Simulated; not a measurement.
Electron mobility of a polar semiconductor by Rode's iterative solution of the Boltzmann equation: one step, computed by a small program.

The distribution is f(E) + e F l(E) (-df/dE) cos(theta) for a weak field F, theta counted from the force; l(E) is a mean free path. Elastic processes enter by their momentum rate, polar optical phonons by out- and in-scattering terms. One valley only: where upper valleys lie close, measured mobilities are lower. The density n is prescribed, even where a narrow-gap material would have more intrinsic carriers.

Question. Rates on one ladder of the grid. Kane band: hbar^2 k^2/(2 m) = E (1 + alpha E), speed v = hbar k/(m (1 + 2 alpha E)), states per spin, volume and energy g(E) = m k (1 + 2 alpha E)/(2 pi^2 hbar^2); overlap factors are set to 1. Masses are multiplied by m_0 and all formulas are in SI units. Phonon occupation N_q = 1/(exp(hbar w/(k_B T)) - 1). Acoustic deformation potential (elastic, equipartition, absorption and emission together): 1/tau = 2 pi k_B T D_A^2 g(E)/(hbar rho v_l^2). Piezoelectric (elastic, unscreened, momentum relaxation): 1/tau = e^2 K^2 k_B T m (1 + 2 alpha E)/(2 pi eps_s eps_0 hbar^3 k), with alpha = 0 for a parabolic band. Singly charged impurities, momentum relaxation: 1/tau = N_I e^4 m (1 + 2 alpha E) Phi/(8 pi (eps_s eps_0)^2 hbar^3 k^3), with alpha = 0 for a parabolic band. Brooks-Herring: Phi = ln(1 + b) - b/(1 + b), b = 4 k^2 L_s^2. Polar optical, unscreened: W = e^2 w (1/eps_inf - 1/eps_s) m (1 + 2 alpha E') ln|(k + k')/(k - k')| / (4 pi eps_0 hbar^2 k), times N_q for absorption (E' = E + hbar w) and N_q + 1 for emission (E' = E - hbar w > 0), with alpha = 0 for a parabolic band; mean cosine of the angle <cos> = (k^2 + k'^2)/(2 k k') - 1/ln|(k + k')/(k - k')|. Energy grid E_j = (j + 1/2) hbar w/s, j = 0, 1, ..., up to (max(eta, 0) + 18) k_B T, so that E_j +/- hbar w are grid points; l = 0 beyond the grid; integrals are sums times the spacing. With f' = f(E'): out-scattering S_o = sum over absorption and emission of W (1 - f')/(1 - f); nu = sum of elastic rates; the in-scattering weights are c+ = W_abs <cos> (1 - f')/(1 - f) for E' = E + hbar w and c- likewise for emission.

Inputs (values chosen for the exercise, modelled on AlN): effective mass m = 0.342 m_0; non-parabolicity alpha = 0.11 1/eV; static permittivity eps_s = 8.5; high-frequency permittivity eps_inf = 4.6; density rho = 3260 kg/m^3; sound velocity v_l = 11100 m/s; acoustic deformation potential D_A = 9.4 eV; optical phonon energy hbar w = 109 meV; piezoelectric coupling K = 0.1; temperature T = 400 K; grid points per phonon energy s = 10.

Band: Kane. Elastic processes: acoustic, piezoelectric, impurity.

reduced Fermi level eta = -6.481216

ionised impurity density N_I = 8.40e+16 1/cm^3

screening length L_s = 36.74271 nm

Constants: k_B = 8.617333262e-05 eV/K; k_B = 1.380649e-23 J/K; e = 1.602176634e-19 C; hbar = 1.054571817e-34 J s; m_0 = 9.1093837015e-31 kg; eps_0 = 8.8541878128e-12 F/m; hbar = 6.582119569e-16 eV s.

Give: Points j = s/2, s/2 + s, ... (the first seven rungs, or as many as the grid holds), rates in 1e12/s.

Answer.

Points j = s/2, s/2 + s, ... (the first seven rungs, or as many as the grid holds), rates in 1e12/s:
```
E (meV)    v (m/s)     nu    S_o     c+     c-
59.95    2.459e+05  4.895    9.1  3.680    0.0
168.95   4.056e+05  4.512  132.1  4.566   50.3
277.95   5.115e+05  5.241  156.8  4.779   81.7
386.95   5.936e+05  6.044  160.5  4.839   93.0
495.95   6.613e+05  6.847  160.0  4.847   98.2
604.95   7.189e+05  7.644  158.5  4.836  100.9
```

Points one phonon energy apart are coupled only to each other, so the grid falls into s independent ladders.

The run behind this took 0.01 s of wall time on one thread of Intel Xeon at 2.3 GHz. The host was shared with other jobs, which can slow a run.
